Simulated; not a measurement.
Double quantum well by finite differences: sweeps and comparisons. A value that a table varies takes the place of the one given here.

Finite differences on points z_i at the centres of cells of width h: H_ii = (c/h^2)(1/m_(i-1/2) + 1/m_(i+1/2)) + V_i, H_(i,i+1) = -(c/h^2)/m_(i+1/2), where m_(i+1/2) is the mean of the masses at the two points (the end values are repeated outwards), psi = 0 on the points beyond both ends, c = hbar^2/2m0. The field adds e F (z - z0) with z0 the middle of the structure; 1 kV/cm = 1e-5 eV/angstrom.

Constants: hbar^2/2m0 = 3.80998211 eV angstrom^2.

Values chosen for the exercise (near those of a GaAs well in AlAs, Gamma valley only: the X edge of AlAs, about 0.2 eV up, is left out; the results hold for these values, not for the real material): layers = ((28, 1.056, 0.156), (28, 0, 0.0688), (14, 1.056, 0.156), (28, 0, 0.0688), (28, 1.056, 0.156)) (each layer: thickness in angstrom, band edge in eV, mass in m0); hf = 0.4375 angstrom (cell width of the fine grid); Fs = (0, 83.3, 167, 250, 333, 417, 500) kV/cm (fields); F = 0 kV/cm (field along z); ws = (1.75, 3.5, 5.25, 7, 10.5, 14, 21) angstrom (widths of the middle barrier).

## Stark shift

Fine grid. Perturbation theory: dE1 = e F z_11 - beta (e F)^2 with beta = sum_j z_1j^2/(E_j - E_1) over the 13 next levels at zero field, z from z0.

Levels against field:

| F (kV/cm) | E1 (eV) | E2 (eV) | dE1 (meV) | second order (meV) | <z - z0> (angstrom) | E2 - E1 (meV) |
|---|---|---|---|---|---|---|
| 0 | 0.2181 | 0.2404 | 0.00 | 0.00 | 0.0 | 22.3 |
| 83.3 | 0.2084 | 0.2499 | -9.66 | -13.78 | -17.9 | 41.5 |
| 167 | 0.1921 | 0.2657 | -25.92 | -55.37 | -20.3 | 73.6 |
| 250 | 0.1749 | 0.2822 | -43.14 | -124.08 | -21.0 | 107.3 |
| 333 | 0.1573 | 0.2989 | -60.77 | -220.14 | -21.4 | 141.6 |
| 417 | 0.1392 | 0.3157 | -78.87 | -345.21 | -21.7 | 176.5 |
| 500 | 0.1211 | 0.3322 | -96.95 | -496.31 | -21.9 | 211.1 |

z_11 = 0.00 angstrom
beta = 1.985e+04 angstrom^2/eV

At zero field the state is centred, so the shift starts as F^2; it turns linear only if the state is pulled to one side. At 500 kV/cm E1 has moved by -96.95 meV, where second order gives -496.31 meV; the two first part by more than 10 % at 83.3 kV/cm. The electron moves by -21.9 angstrom, against the rise of the potential. E2 - E1 grows with the field; the ends are 22.3 and 211.1 meV.

## Order of mass and momentum

Fine grid. Hermitian kinetic operators m^a p m^b p m^a with 2a + b = -1: H_ii = (c/h^2) m_i^(2a) (m_(i-1/2)^b + m_(i+1/2)^b) + V_i, H_(i,i+1) = -(c/h^2) m_i^a m_(i+1)^a m_(i+1/2)^b; BenDaniel-Duke is a = 0. The halved form has H_ii = 2c/(h^2 m_i) + V_i and H_(i,i+1) = -(c/2h^2)(1/m_i + 1/m_(i+1)). The shifts are measured against BenDaniel-Duke; the last column repeats E1 with cells of hf/4.

Levels (eV):

| operator | E1 | E2 | E1 - E1(BDD) (meV) | E1 at hf/4 |
|---|---|---|---|---|
| BenDaniel-Duke | 0.2181 | 0.2404 | 0.0 | 0.2182 |
| (1/m) p^2 + p^2 (1/m), halved | -0.7555 | -0.6824 | -973.6 | -18.9853 |
| m^(-1/2) p^2 m^(-1/2) | 0.3430 | 0.3735 | 125.0 | 0.3432 |
| m^(-1/4) p m^(-1/2) p m^(-1/4) | 0.2785 | 0.3053 | 60.4 | 0.2788 |
| one mass, the smallest | 0.2615 | 0.3233 | 43.4 | 0.2616 |

The three forms m^a p m^b p m^a span 125.0 meV in E1, 560 % of E2 - E1; they differ only at the mass steps (largest to smallest mass 2.27), where m^a psi is the continuous quantity. Dropping the mass step altogether moves E1 by +43.4 meV. Refining the grid moves the halved form by -18229.8 meV, against at most 0.29 meV for the other three: at an abrupt step it has no limit as the grid is refined.

## Middle barrier of the double well

Fine grid, zero field, the third layer set to each width in turn. kappa = sqrt(m (V - E)/c) in that layer at the mean of E1 and E2 of the last row.

Splitting:

| width (angstrom) | E1 (eV) | E2 (eV) | E2 - E1 (meV) | ln(E2 - E1) |
|---|---|---|---|---|
| 1.75 | 0.1289 | 0.3378 | 208.96 | 5.342 |
| 3.50 | 0.1561 | 0.3090 | 152.94 | 5.030 |
| 5.25 | 0.1758 | 0.2872 | 111.35 | 4.713 |
| 7.00 | 0.1902 | 0.2711 | 80.85 | 4.393 |
| 10.50 | 0.2084 | 0.2509 | 42.49 | 3.749 |
| 14.00 | 0.2181 | 0.2404 | 22.31 | 3.105 |
| 21.00 | 0.2259 | 0.2321 | 6.15 | 1.817 |

kappa = 0.1840 1/angstrom

The splitting falls from 209.0 to 6.15 meV; the last slope of its logarithm is -0.1840 per angstrom, against -kappa = -0.1840: for equal wells the splitting is twice the tunnelling matrix element.

A small program; command `OMP_NUM_THREADS=1 python calculate.py 1250333 1250334 out.jsonl`; about 0.01 s on one thread of a shared Intel(R) Xeon(R) Processor @ 2.30GHz.
